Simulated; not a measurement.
# Inputs raised by 5 %, one at a time

Model: current of a Schottky diode by thermionic-emission-diffusion theory, and its read-back from I-V-T and C-V data. Computed by a small Python program. Command: `OMP_NUM_THREADS=1 python calculate.py 3021633 3021634 out.jsonl schottky sens`. One thread of a shared host (Intel(R) Xeon(R) Processor @ 2.30GHz), about 0.01 s of CPU time with the checks.

Full ionisation, no tunnelling, no recombination current. V is the voltage across the junction itself, forward positive.

Inputs (values chosen for the exercise, modelled on n-type 4H-SiC): Richardson constant A* = 151 A/(cm^2 K^2); effective density of states at 300 K, N_c = 1.8e+19 1/cm^3; permittivity eps = 9.7; mobility mu = 930 cm^2/(V s); barrier without image force phi_0 = 1.19 eV; doping N = 2.5e+16 1/cm^3; series resistance R_s = 6.1 milliohm cm^2; junction voltage V = 0.39 V; temperature T = 300 K.

Barrier: uniform.

Constants: k_B = 8.617333262e-05 eV/K; e = 1.602176634e-19 C; eps_0 = 8.8541878128e-12 F/m.

Method:
- N_c(T) = N_c (T/300 K)^(3/2); V_bi = phi_0 - (k_B T/e) ln(N_c(T)/N); surface field F = sqrt(2 e N (V_bi - V - k_B T/e)/(eps eps_0)); image lowering d_phi = sqrt(e F/(4 pi eps eps_0)); effective barrier phi = phi_0 - d_phi.
- Collection velocity v_R = A* T^2/(e N_c(T)); diffusion velocity v_D = mu F; J = e N_c(T) v_R/(1 + v_R/v_D) exp(-phi/k_B T) [exp(e V/k_B T) - 1].
- Terminal voltage V + J R_s.
- Ideality n = (e/k_B T)/(d ln J/dV) by a central difference of +/- 1 mV; J_0 = J exp(-e V/(n k_B T)); apparent barrier phi_IV = k_B T ln(A* T^2/J_0); a C-V plot gives phi_CV = phi_0, the mean without lowering.

Runs:
```
input moved                                from         to  current density J (A/cm^2)  ideality factor n  apparent barrier phi_IV (eV)  image lowering (meV)
base run                                      -          -                  1.6835e-06             1.0154                        1.1524                33.381
barrier without image force phi_0 (eV)     1.19     1.2495                  1.7428e-07             1.0143                        1.2115                34.174
doping N (1/cm^3)                       2.5e+16  2.625e+16                  1.7143e-06             1.0155                        1.1519                33.808
mobility mu (cm^2/(V s))                    930      976.5                  1.6886e-06             1.0153                        1.1523                33.381
Richardson constant A* (A/(cm^2 K^2))       151     158.55                  1.7621e-06             1.0155                        1.1524                33.381
junction voltage V (V)                     0.39     0.4095                  3.5381e-06             1.0158                        1.1522                33.108
temperature T (K)                           300        315                  7.5559e-06             1.0158                        1.1526                33.217
permittivity eps                            9.7     10.185                  1.6047e-06             1.0149                        1.1538                32.182
```

Exponents ln(y'/y) / ln(x'/x):
```
input                              current density J  ideality factor n  apparent barrier phi_IV  image lowering
barrier without image force phi_0            -46.484             -0.023                    1.024           0.481
doping N                                       0.371              0.002                   -0.009           0.261
mobility mu                                    0.062             -0.001                   -0.001           0.000
Richardson constant A*                         0.935              0.001                    0.001           0.000
junction voltage V                            15.222              0.009                   -0.003          -0.168
temperature T                                 30.773              0.007                    0.003          -0.101
permittivity eps                              -0.983             -0.010                    0.025          -0.750
```

Which inputs matter most for each result?

Among the inputs moved here: current density J answers most in size to barrier without image force phi_0 (exponent -46.484), next to temperature T (+30.773). Ideality factor n answers most in size to barrier without image force phi_0 (exponent -0.023), next to permittivity eps (-0.010). Apparent barrier phi_IV answers most in size to barrier without image force phi_0 (exponent +1.024), next to permittivity eps (+0.025). Image lowering answers most in size to permittivity eps (exponent -0.750), next to barrier without image force phi_0 (+0.481); its exponent is below 0.0005 for mobility mu, Richardson constant A*. Its exponent +0.261 in doping N: F grows as N^(1/2) and the lowering as F^(1/2).
